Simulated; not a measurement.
Ellingham lines: oxide stability, oxygen pressures, gas ratios and reactions at interfaces: one step, computed by a small program.

dG = dH - T dS with constant dH and dS, pure solids at unit activity unless said otherwise, pressures in bar. The gas reaction is 2 CO + O2 -> 2 CO2. Melting, changes of phase, lower oxides and carbides, which would bend or add lines, are left out.

Task: Free energies and dissociation pressures. dG = dH - T dS; metal and oxide coexist at log10 p(O2) = dG/(R T ln 10).

Inputs (values chosen for the exercise, modelled on Ta2O5 (oxide 1) and SiO2 (oxide 2)): dH of oxide 1 = -805.8 kJ/mol O2; dS of oxide 1 = -166 J/(mol K); dH of oxide 2 = -911.8 kJ/mol O2; dS of oxide 2 = -172 J/(mol K); temperature T = 650 K.

Reactions per mole of O2: 4/5 Ta + O2 -> oxide 1; Si + O2 -> oxide 2.

Constants: R = 8.314462618 J/(mol K).

Give: dG of oxide 1; dG of oxide 2; log10 p(O2) of oxide 1; log10 p(O2) of oxide 2.

Result:

dG of oxide 1 = -697.9 kJ/mol O2

dG of oxide 2 = -800 kJ/mol O2

log10 p(O2) of oxide 1 = -56.08

log10 p(O2) of oxide 2 = -64.29

Oxide 2 lies lower, so its metal takes oxygen from the other oxide. Such pressures are far below any vacuum and are set only by buffers.
